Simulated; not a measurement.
X-ray photoelectron analysis of a thin oxide on a semiconductor: attenuation lengths, thickness, angle series and band offsets. Changing the oxide thickness d. Computed by a small Python program. Command: `OMP_NUM_THREADS=1 python calculate.py 3112342 3112343 out.jsonl xps sweep`. One thread of a shared host (Intel(R) Xeon(R) Processor @ 2.30GHz), about 0.01 s of CPU time with the checks.

The same element is seen in the oxide and in the substrate, at nearly the same kinetic energy; films are flat and uniform, and the work function is ignored.

Inputs (values chosen for the exercise, modelled on SiO2 on 4H-SiC): photon energy = 1486.6 eV; binding energy of the core level = 100.5 eV; oxide density = 2.17 g/cm^3; oxide formula mass = 60.08 g/mol; valence electrons per oxide formula = 16; oxide gap = 8.97 eV; substrate density = 3.21 g/cm^3; substrate formula mass = 40.1 g/mol; valence electrons per substrate formula = 8; substrate gap = 3.26 eV; emission angle from the normal = 45 degrees; attenuation length over inelastic mean free path = 0.93; carbon overlayer = 1 nm; counts in the two peaks together = 700000; valence band offset used to make the data = 2.8 eV; core level less valence band top, substrate = 99.06 eV; core level less valence band top, thick oxide = 98.37 eV; field in the oxide = 1.3 MV/cm.

Method:
- TPP-2M: lambda = E/(E_p^2 [b ln(c E) - C/E + D/E^2]) in angstrom, E_p = 28.8 sqrt(N_v rho/M), b = -0.10 + 0.944/sqrt(E_p^2 + E_g^2) + 0.069 rho^0.1, c = 0.191/sqrt(rho), U = N_v rho/M, C = 1.97 - 0.91 U, D = 53.4 - 20.8 U, with E = photon energy less binding energy in eV.
- Attenuation length L = factor x lambda.
- R_0 = (rho_o/M_o) L_o/((rho_s/M_s) L_s); peak ratio R = I_ox/I_sub = R_0 [exp(d/(L_o cos theta)) - 1]; hence d = L_o cos theta ln(1 + R/R_0). A carbon layer weakens both peaks alike, by exp(-d_C/(L_o cos theta)) if its L is taken equal to L_o. This R_0 leaves out intrinsic losses from the substrate peak, so calibrated values can be larger.
- With x = d/(L_o cos theta): d ln d/d ln R = (1 - exp(-x))/x = -d ln d/d ln R_0; counting error of R = 1/sqrt(N f (1 - f)), f the oxide share, which times the sensitivity gives that of d; an angle error adds tan(theta) d theta; d is proportional to L_o at fixed R_0. Assumed errors: 5 % in R_0, 1 degree, 5 % in L_o.
- Valence band offset = (E_core - E_v)(substrate) - (E_core - E_v)(oxide) + (core level separation at the interface, oxide less substrate). The separation is made here from the given offset; a uniform field F that raises the binding energy towards the surface shifts the oxide peak by e F <z>, <z> = d/(1 - exp(-x)) - d/x, x = d/(L_o cos theta), being the mean distance from the interface. Conduction band offset = oxide gap - substrate gap - valence band offset.

One run for each value:
```
oxide thickness d (nm)     ratio R  counting error of d (%)  sensitivity to R  apparent valence band offset (eV)
0.30                    7.4798e-02                  0.44332           0.94381                             2.8199
0.46                    1.1841e-01                  0.35567           0.91557                             2.8308
0.70                    1.8914e-01                  0.28606           0.87532                             2.8476
1.10                    3.2274e-01                  0.22637           0.81344                             2.8766
1.70                    5.6653e-01                  0.18196           0.73145                             2.9226
2.50                    9.9414e-01                  0.15281           0.63925                             2.9885
3.90                    2.1521e+00                  0.13209           0.51434                             3.1153
6.00                    5.6380e+00                  0.12921           0.38670                             3.3296
9.10                    2.0262e+01                  0.15475           0.27411                             3.6843
14.00                   1.3996e+02                  0.26017           0.18269                             4.2939
```

What does the table show, and why?

Over the rows, ratio R rises from 0.0748 to 140 (exponent d ln y / d ln x 1.1 between the first rows and 4.5 between the last); counting error of d (%) goes from 0.443 through a minimum among these rows, 0.129 at 6.00, to 0.260; sensitivity to R falls from 0.944 to 0.183 (exponent d ln y / d ln x -0.071 between the first rows and -0.94 between the last). The counting error is least at d = 6 nm among these rows: thin films give few oxide counts, thick ones few substrate counts.

Extremes, crossings and ranges named in words are read from the listed rows.
